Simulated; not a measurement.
# Changing the source less seed temperature

Model: sublimation growth of silicon carbide: vapour species, transport through an inert gas, growth rate and heat balance. Computed by a small Python program. Command: `OMP_NUM_THREADS=1 python calculate.py 3121218 3121219 out.jsonl pvt sweep`. One thread of a shared host (Intel(R) Xeon(R) Processor @ 2.30GHz), about 0.01 s of CPU time with the checks.

One-dimensional transport from source to seed; both surfaces are in equilibrium with SiC and carbon. Silicon is in excess in the vapour, so the carbon flux sets the growth. Molar volume of SiC 12.47 cm^3/mol; masses 28.09, 68.18 and 52.11 g/mol for Si, Si2C and SiC2.

Inputs (values chosen for the exercise, of the order of those over SiC in contact with graphite):

| quantity | value | unit |
|---|---|---|
| A(Si) | 12.83 | - |
| B(Si) | 27520 | K |
| A(Si2C) | 14.85 | - |
| B(Si2C) | 34140 | K |
| A(SiC2) | 15.13 | - |
| B(SiC2) | 34110 | K |
| seed temperature T | 2390 | K |
| gap L | 3.7 | cm |
| inert gas pressure p | 4400 | Pa |
| diffusivity at 273 K and 1e5 Pa | 0.1 | cm^2/s |
| temperature exponent of D | 1.61 | - |
| sticking coefficient alpha | 0.95 | - |
| thermal conductivity of the crystal | 0.26 | W/(cm K) |
| heat released per mole of SiC | 593 | kJ/mol |
| boule length | 2.4 | cm |

Constants: k_B = 1.380649e-23 J/K; u = 1.6605390666e-27 kg; N_A = 6.02214076e+23 1/mol.

Method:
- log10(p_i/Pa) = A_i - B_i/T.
- Si/C = (p_Si + 2 p_Si2C + p_SiC2)/(p_Si2C + 2 p_SiC2); the carbon carried is p_Si2C + 2 p_SiC2.
- D = D0 (T_m/273)^n (1e5/p) at the mean temperature T_m. Flux of species i: J_i = (p_source - p_seed)/(R_d + R_i), R_d = k_B T_m L/D, R_i = 2 sqrt(2 pi m_i k_B T_m)/alpha for the two surfaces. Growth rate = (J_Si2C + 2 J_SiC2) V_m/N_A.
- Excess silicon = (J_Si + 2 J_Si2C + J_SiC2)/(J_Si2C + 2 J_SiC2) - 1.
- The heat of growth q = rate x heat/V_m must flow back through the boule and raises its face by q h/k. With the back of the boule held at T, the face sits at T + x where x = q(T + x, dT - x) h/k; other heat flows are left out.

One run for each value:

| source less seed temperature (K) | growth rate (mm/h) | rate with self-heating (mm/h) | ratio of carbon carried, source over seed |
|---|---|---|---|
| 5.0 | 5.8600e-04 | 5.8519e-04 | 1.071 |
| 8.7 | 1.0450e-03 | 1.0436e-03 | 1.127 |
| 15.0 | 1.8795e-03 | 1.8769e-03 | 1.228 |
| 27.0 | 3.6704e-03 | 3.6653e-03 | 1.444 |
| 47.0 | 7.3399e-03 | 7.3298e-03 | 1.885 |
| 82.0 | 1.6454e-02 | 1.6432e-02 | 2.975 |
| 140.0 | 4.3335e-02 | 4.3277e-02 | 6.164 |
| 250.0 | 1.8266e-01 | 1.8244e-01 | 22.478 |

Over the rows, growth rate (mm/h) rises from 5.86e-4 to 0.183 (exponent d ln y / d ln x 1.0 between the first rows and 2.5 between the last); rate with self-heating (mm/h) rises from 5.85e-4 to 0.182 (exponent d ln y / d ln x 1.0 between the first rows and 2.5 between the last); ratio of carbon carried, source over seed rises from 1.07 to 22.5 (exponent d ln y / d ln x 0.091 between the first rows and 2.2 between the last). At the low end the exponent of growth rate is 1.04, close to 1: a small driving force.
